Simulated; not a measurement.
# From one set of inputs to another, one input at a time

Model: X-ray photoelectron analysis of a thin oxide on a semiconductor: attenuation lengths, thickness, angle series and band offsets. Computed by a small Python program. Command: `OMP_NUM_THREADS=1 python calculate.py 3112279 3112280 out.jsonl xps ladder`. One thread of a shared host (Intel(R) Xeon(R) Processor @ 2.30GHz), about 0.01 s of CPU time with the checks.

The same element is seen in the oxide and in the substrate, at nearly the same kinetic energy; films are flat and uniform, and the work function is ignored.

The inputs printed are set A. Set A is modelled on SiO2 on 4H-SiC; the values taken over come from a set modelled on SiO2 on silicon. Inputs not listed in the table keep their values of set A, so the rows need not describe a real material.

Inputs (values chosen for the exercise, modelled on SiO2 on 4H-SiC): photon energy = 1253.6 eV; binding energy of the core level = 100.5 eV; oxide density = 2.15 g/cm^3; oxide formula mass = 60.08 g/mol; valence electrons per oxide formula = 16; oxide gap = 8.76 eV; substrate density = 3.21 g/cm^3; substrate formula mass = 40.1 g/mol; valence electrons per substrate formula = 8; substrate gap = 3.26 eV; oxide thickness d = 1.7 nm; emission angle from the normal = 55 degrees; attenuation length over inelastic mean free path = 0.94; carbon overlayer = 0.21 nm.

Method:
- TPP-2M: lambda = E/(E_p^2 [b ln(c E) - C/E + D/E^2]) in angstrom, E_p = 28.8 sqrt(N_v rho/M), b = -0.10 + 0.944/sqrt(E_p^2 + E_g^2) + 0.069 rho^0.1, c = 0.191/sqrt(rho), U = N_v rho/M, C = 1.97 - 0.91 U, D = 53.4 - 20.8 U, with E = photon energy less binding energy in eV.
- Attenuation length L = factor x lambda.
- R_0 = (rho_o/M_o) L_o/((rho_s/M_s) L_s); peak ratio R = I_ox/I_sub = R_0 [exp(d/(L_o cos theta)) - 1]; hence d = L_o cos theta ln(1 + R/R_0). A carbon layer weakens both peaks alike, by exp(-d_C/(L_o cos theta)) if its L is taken equal to L_o. This R_0 leaves out intrinsic losses from the substrate peak, so calibrated values can be larger.

Each row keeps all changes above it:
```
input moved                                         from      to  ratio R  L in the oxide (nm)     R_0
set A                                                  -       -   0.9251                3.154  0.5934
oxide density (g/cm^3)                              2.15    2.26   0.9783                3.120  0.6169
oxide gap (eV)                                      8.76    8.85   0.9763                3.132  0.6193
emission angle from the normal (degrees)              55      15   0.4670                3.132  0.6193
attenuation length over inelastic mean free path    0.94    0.93   0.4736                3.099  0.6193
oxide thickness d (nm)                               1.7    0.51   0.1151                3.099  0.6193
photon energy (eV)                                1253.6  1486.6   0.0985                3.580  0.6197
```

Ratio R goes from 0.925 to 0.0985, a factor 0.106 in all. The largest single move comes from oxide thickness d (a factor 0.243). L in the oxide goes from 3.15 to 3.58, a factor 1.13 in all. The largest single move comes from photon energy (a factor 1.16). R_0 goes from 0.593 to 0.620, a factor 1.04 in all. The largest single move comes from oxide density (a factor 1.04). The single moves hold for this order of the switches; the total does not depend on the order.

Extremes, crossings and ranges named in words are read from the listed rows.
